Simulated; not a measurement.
Image-sensor pixel with a pinned photodiode, signal and noise: one step of the calculation.

A buried n layer between a heavily doped p+ surface layer and a p layer is emptied into a floating diffusion, read through a source follower with correlated double sampling (reset noise cancelled). One-dimensional abrupt junctions; no blooming, lag or crosstalk.

Task. Pinning voltage and diode capacity. With k = 1 + Nn/Np, the two depletion regions meet at depth x = a sqrt(k)/(1 + sqrt(k)) from the p+ side; pinning voltage Vp = q Nn x^2/(2 eps0 eps_r) - Vb. Electrons in the diode at zero bias: Nn A [a - x0 (1 + 1/sqrt(k))], x0 = sqrt(2 eps0 eps_r Vb/(q Nn)).

Values chosen for this exercise; material values close to those of silicon: relative permittivity of the semiconductor eps_r = 11.7; photodiode area A = 1.1 um^2; doping of the buried n layer Nn = 1.3e17 cm^-3; thickness of that layer a = 190 nm; doping of the p layer below Np = 1.3e16 cm^-3; built-in voltage Vb = 0.8 V.

Constants: q = 1.602176634e-19 C, eps0 = 8.8541878128e-14 F/cm where lengths are in cm. Results are converted to the units shown.

Give: k; x; Vp; diode capacity.

Result.

k = 11.000
x = 145.98 nm
Vp = 1.3424 V
diode capacity = 10567 electrons

A small program, about 0.01 s, one thread, Intel Xeon 2.30GHz (shared host): `OMP_NUM_THREADS=1 python calculate.py 2630052 2630053 out.jsonl`
